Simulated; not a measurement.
# From equilibrium yield back to source per H2 in the feed y_s

Model: gas equilibrium in the Si-H-Cl system over solid silicon: deposition, etching and selectivity. Computed by a small Python program. Command: `OMP_NUM_THREADS=1 python calculate.py 3017806 3017807 out.jsonl sicl inv`. One thread of a shared host (Intel(R) Xeon(R) Processor @ 2.30GHz), about 0.5 s of CPU time with the checks.

Ideal gas over pure silicon; species H2, HCl, SiCl4, SiHCl3, SiH2Cl2, SiCl2; Cl2 and SiH4 are negligible. Pressures in bar.

Inputs (values chosen for the exercise, modelled on the Si-H-Cl system):
```
quantity                    value  unit
temperature T                1100     K
pressure p                   0.03   bar
HCl per H2 in the feed y_h  0.008     -
start: log10 p(HCl)/bar        -2     -
largest number of steps        60     -
```

Silicon source: SiHCl3.

dH of formation from Si, H2, Cl2 (kJ/mol): HCl -94.46, SiCl4 -658.8, SiHCl3 -498.4, SiH2Cl2 -323.1, SiCl2 -170.2

dS of formation (J/(mol K)): HCl 6.17, SiCl4 -127, SiHCl3 -103, SiH2Cl2 -90.6, SiCl2 35.3

Constants: R = 8.314462618 J/(mol K).

Method:
- Per H2: Cl = 3 y_s + y_h, H = 2 + 1 y_s + y_h, Si = y_s. Cl/H is conserved; Si/Cl is not.
- K_i = exp[-(dH_i - T dS_i)/(R T)]. Eliminating Cl2 with HCl, a species SiH_a Cl_c has p = K_i K_HCl^(-c) p(HCl)^c p(H2)^((a - c)/2) =: Q_i p(HCl)^c p(H2)^((a - c)/2).
- Two unknowns: for a trial p(HCl), p(H2) follows from the sum of pressures = p; the residual is r = log10[(sum c p)/(2 p(H2) + sum a p)] - log10(Cl/H), the sums running over all species with c chlorine and a hydrogen atoms, HCl included.
- Newton steps in log10 p(HCl) with a backward difference of 1e-6; where no p(H2) fits (a dash) the trial is lowered by 0.5 and later steps stay below it, by halving; the larger root for p(H2) is taken; stop at |r| < 1e-10.
- (Si/Cl) in equilibrium = sum of silicon species/(sum c p). Yield = 1 - (Si/Cl)eq/(Si/Cl)feed: positive for deposition, negative for etching. The feed is at the boundary when y_s/(Cl per H2) equals the equilibrium ratio.

Task: A run gave the result below. Find the source per H2 in the feed y_s, known to lie between 0.0083 and 0.023.

equilibrium yield = 0.4595048

Result:

Each step takes the trial c = (a f_b - b f_a)/(f_b - f_a), f being the result less the target and a, b, c the logarithms of the listed values; c replaces end b, the old b replaces a if the sign of f changed, and otherwise f_a is halved.

Scan of the range:
```
source per H2 in the feed y_s  equilibrium yield
0.00830                                 0.508264
0.00984                                 0.487023
0.01170                                 0.464879
0.01380                                 0.443732
0.01640                                 0.422010
0.01940                                 0.401588
0.02300                                 0.381883
```

False position (Illinois rule, in the logarithm of the input) inside the bracket:
```
step      end a      end b      trial  equilibrium yield
1     0.0117000  0.0138000  0.0122013           0.459491
2     0.0117000  0.0122013  0.0121987           0.459519
3     0.0122013  0.0121987  0.0122000           0.459505
```

Equilibrium yield falls at every point of a 13-point scan of the range (every second point is shown), so one value fits; it is bracketed by 0.0117 and 0.0138. Answer: source per H2 in the feed y_s = 0.01220.

Caution: at this temperature surface kinetics limit the rate, and the equilibrium yield only bounds the size of the real one.
